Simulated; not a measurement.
Leg parameters from the data-sheet maxima.

Question. A cooler leg with hot side Th reaches dT,max = Z Tc^2/2, Tc = Th - dT,max, Z = S^2/(R K), at the current S Tc/R and the voltage S Th. Find S, R, Z and K.

Inputs (values chosen for the exercise): hot-side temperature Th = 325 K.

dT,max = 38.067939 K
current at dT,max = 3.2028456 A
voltage at dT,max = 63.375000 mV

Solution. S = V/Th, R = S Tc/I, Z = 2 dT,max/Tc^2 and K = S^2/(R Z).

S = 195.0 uV/K
R = 17.47 mohm
Z = 0.9248 x 1e-3 1/K
K = 2.354 mW/K

Computed by a small program: `OMP_NUM_THREADS=1 python calculate.py 2800021 2800022 out.jsonl`, one thread of a shared Intel Xeon 2.30GHz, about 0.01 s for the whole run.
